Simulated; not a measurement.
# Changing the temperature T

Model: non-radiative capture by multiphonon emission, one effective mode. Computed by a small Python program. Command: `OMP_NUM_THREADS=1 python calculate.py 3021503 3021504 out.jsonl capture sweep`. One thread of a shared host (Intel(R) Xeon(R) Processor @ 2.30GHz), about 0.04 s of CPU time with the checks.

The initial state (free carrier plus empty centre) lies dE above the final state; both have the same frequency and are displaced by dQ.

Inputs (values chosen for the exercise, with mass, screening and phonons like those of beta-Ga2O3): energy released dE = 0.62 eV; phonon energy hbar omega = 44.5 meV; Huang-Rhys factor S = 4.31; electron-phonon coupling W = 0.0062 eV/(u^(1/2) angstrom); cell volume V = 2250 angstrom^3; degeneracy g = 2; broadening b = 38 meV; carrier mass m = 0.281 m_0; dielectric constant eps = 9.91; defect density N_t = 5e+13 cm^-3.

Centre: repulsive.

Constants: hbar^2/u = 4.18015928e-03 eV angstrom^2; k_B = 8.617333262e-05 eV/K; hbar = 6.582119569e-16 eV s; Ry = 13.605693123 eV; k_B = 1.380649e-23 J/K; m_0 = 9.1093837015e-31 kg.

Method:
- dQ = sqrt(2 S (hbar^2/u)/hbar omega); relaxation energy lambda = S hbar omega; phonons needed P = dE/hbar omega; classical barrier E_b = (dE - lambda)^2/(4 lambda); occupation n = 1/(exp(hbar omega/k_B T) - 1).
- Huang-Rhys weight for a net emission of p phonons: L_p = exp(-S (2n + 1)) ((n + 1)/n)^(p/2) I_p(2 S sqrt(n (n + 1))), I_p the modified Bessel function.
- M_p = sum_m w_m <m_i|Q|(m + p)_f>^2 with Q counted from the final minimum and Boltzmann weights w_m for m = 0..24; <m_i|Q|k_f> = sqrt((hbar^2/u)/(2 hbar omega)) [sqrt(k) <m|k-1> + sqrt(k+1) <m|k+1>], with overlaps of oscillators displaced by d = sqrt(2 S) summed on 1500 points from -16 to 16 + d.
- The delta function is a Gaussian of standard deviation b at dE - p hbar omega.
- C_0 = V (2 pi/hbar) g W^2 sum_p M_p Gaussian_p. The sum runs over the seven p from round(P) - 3 to round(P) + 3; 1 angstrom^3 = 1e-24 cm^3.
- Sommerfeld factor of a repulsive centre: s(k) = 2 pi nu/(exp(2 pi nu) - 1), nu = sqrt(Ry*/E), Ry* = Ry m/eps^2, averaged over (2/sqrt(pi)) sqrt(x) exp(-x) dx with x = E/k_B T = t^2 (trapezoid, t to 6 in steps of 0.01).
- C = s C_0; v = sqrt(3 k_B T/m); sigma = C/v; tau = 1/(C N_t).

One run for each value:
```
temperature T (K)  capture coefficient C (cm^3/s)  C_0 (cm^3/s)  Sommerfeld factor s  cross-section sigma (cm^2)
60                                     7.1205e-15    2.5356e-11             0.000281                  7.2265e-22
83                                     2.1214e-14    2.5626e-11             0.000828                  1.8305e-21
120                                    6.6152e-14    2.7426e-11             0.002412                  4.7473e-21
160                                    1.6020e-13    3.2010e-11             0.005005                  9.9560e-21
220                                    4.5649e-13    4.4729e-11             0.010206                  2.4194e-20
310                                    1.5701e-12    7.8919e-11             0.019895                  7.0103e-20
430                                    5.4396e-12    1.5752e-10             0.034532                  2.0622e-19
600                                    1.8835e-11    3.3549e-10             0.056140                  6.0448e-19
```

Over the rows, capture coefficient C (cm^3/s) rises from 7.12e-15 to 1.88e-11 (exponent d ln y / d ln x 3.4 between the first rows and 3.7 between the last); C_0 (cm^3/s) rises from 2.54e-11 to 3.35e-10 (exponent d ln y / d ln x 0.033 between the first rows and 2.3 between the last); Sommerfeld factor s rises from 2.81e-4 to 0.0561 (exponent d ln y / d ln x 3.3 between the first rows and 1.5 between the last). The classical barrier (dE - S hbar omega)^2/(4 S hbar omega) is 0.239 eV and hbar omega/k_B is 516 K; well below that temperature C_0 is the tunnelling rate from the lowest level.

Caution (all rows): the largest term is not the one nearest energy conservation, so C_0 depends strongly on the broadening b.

Extremes, crossings and ranges named in words are read from the listed rows.
